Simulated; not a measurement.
Inside a calculation. Model: p-channel MOS with a buried SiGe layer: buried and surface channels.

Numbers from a small program (`OMP_NUM_THREADS=1 python calculate.py 2042014 2042015 out.jsonl`; about 0.03 s on one thread of a shared Intel Xeon 2.30GHz). Printed values are rounded.

Gate, insulator, undoped silicon cap (tc), undoped SiGe layer (tw), n-type body with full ionisation. One permittivity for all semiconductor layers. u is the upward band bending at the top of the SiGe layer, where the buried holes p2 sit as a sheet; the surface holes p1 sit at the insulator. Each sheet is one two-dimensional band: p = D Vt ln(1 + exp(eta)), D = m m0 q/(pi hbar^2). E0 = Eg - Vt ln(Nc/Nd) is the height of the Fermi level above the valence edge in the neutral body. Cox = eps0 eox/tox.

Parameters, values chosen for the exercise; band and dielectric values close to those of silicon: temperature T = 300 K; band gap Eg = 1.11 eV; relative permittivity eps_r = 11.9; conduction-band density of states at T Nc = 2.82e19 cm^-3; relative permittivity of the gate insulator (close to silicon dioxide) eox = 3.9; insulator thickness tox = 3.7 nm; donor density of the body below the channel Nd = 1.3e18 cm^-3; flat-band voltage Vfb = 0.33 V; germanium fraction of the buried layer x = 0.29; valence-band offset per unit of x kv = 0.8 eV; silicon cap thickness tc = 3 nm; thickness of the SiGe layer tw = 6.7 nm; density-of-states mass of holes at the surface m1 = 0.6 m0; density-of-states mass of holes in the SiGe m2 = 0.2 m0; hole mobility at the surface u1 = 88 cm^2/(V s); hole mobility in the SiGe u2 = 170 cm^2/(V s); quantisation energy, taken equal in both channels Eq = 0.07 eV; gate voltage Vg = -1.54 V.

Constants: q = 1.602176634e-19 C, kB = 1.380649e-23 J/K, hbar = 1.054571817e-34 J s, m0 = 9.1093837015e-31 kg, Vt = kB T/q, eps0 = 8.8541878128e-14 F/cm where lengths are in cm. Results are converted to the units shown.

Range of the model: Fixed quantisation energies and sheet charges are rough: real levels rise with the field, and thin caps let the two channels merge.

## Starting value

u = 0.89 V.

u at the start = 0.89 V

## Iteration 1: new u

Depletion below the SiGe: u - Vt = q Nd W^2/(2 eps0 eps_r) + q Nd W tw/(eps0 eps_r); N_dep = Nd W; eta2 = (u + kv x - Eq - E0)/Vt; us = u + q (N_dep + p2) tc/(eps0 eps_r); eta1 = (us - Eq - E0)/Vt; Vg = Vfb - us - q (N_dep + p1 + p2)/Cox. Newton step u(new) = u - (Vg(u) - Vg)/s, s = dVg/du by central differences over 1e-6 V.

W = 23.6181 nm
N_dep = 3.07036e12 cm^-2
p2 = 2.57945e12 cm^-2
us = 1.14773 V
p1 = 1.28148e13 cm^-2
Vg(u) = -3.98758 V
s = -153.361
u after iteration 1 = 0.874040 V

## Iteration 2: new u

As before.

W = 23.3507 nm
N_dep = 3.03559e12 cm^-2
p2 = 1.74301e12 cm^-2
us = 1.09203 V
p1 = 3.52114e12 cm^-2
Vg(u) = -2.18686 V
s = -69.4441
u after iteration 2 = 0.864726 V

## Iteration 3: new u

As before.

W = 23.1934 nm
N_dep = 3.01515e12 cm^-2
p2 = 1.34693e12 cm^-2
us = 1.06371 V
p1 = 1.40130e12 cm^-2
Vg(u) = -1.72312 V
s = -33.9072
u after iteration 3 = 0.859325 V

## Course of the iteration

Stop when the step is below 1e-10 V, or after 40 iterations.

Course of the iteration:
```
iteration,u before the step (V),step (V)
1,0.89,-0.0160
2,0.874040,-9.31e-3
3,0.864726,-5.40e-3
4,0.859325,-1.45e-3
5,0.857879,-7.81e-5
6,0.857800,-2.08e-7
7,0.857800,-1.47e-12
```

Converged in 7 iterations.

## Hole sheets and mean mobility

converged u = 0.857800 V

Depletion below the SiGe: u - Vt = q Nd W^2/(2 eps0 eps_r) + q Nd W tw/(eps0 eps_r); N_dep = Nd W; eta2 = (u + kv x - Eq - E0)/Vt; us = u + q (N_dep + p2) tc/(eps0 eps_r); eta1 = (us - Eq - E0)/Vt; Vg = Vfb - us - q (N_dep + p1 + p2)/Cox. Share p2/(p1 + p2); mean mobility (u1 p1 + u2 p2)/(p1 + p2); field in the cap q (N_dep + p2)/(eps0 eps_r).

p2 = 1.09756e12 cm^-2
p1 = 7.09889e11 cm^-2
share in the SiGe = 60.7243 %
mean mobility = 137.794 cm^2/(V s)
field in the cap = 0.623057 MV/cm
drop across the cap = 0.186917 V

The drop across the cap is 0.806 of the offset kv x = 0.232 eV, so the surface is the shallower well for holes.
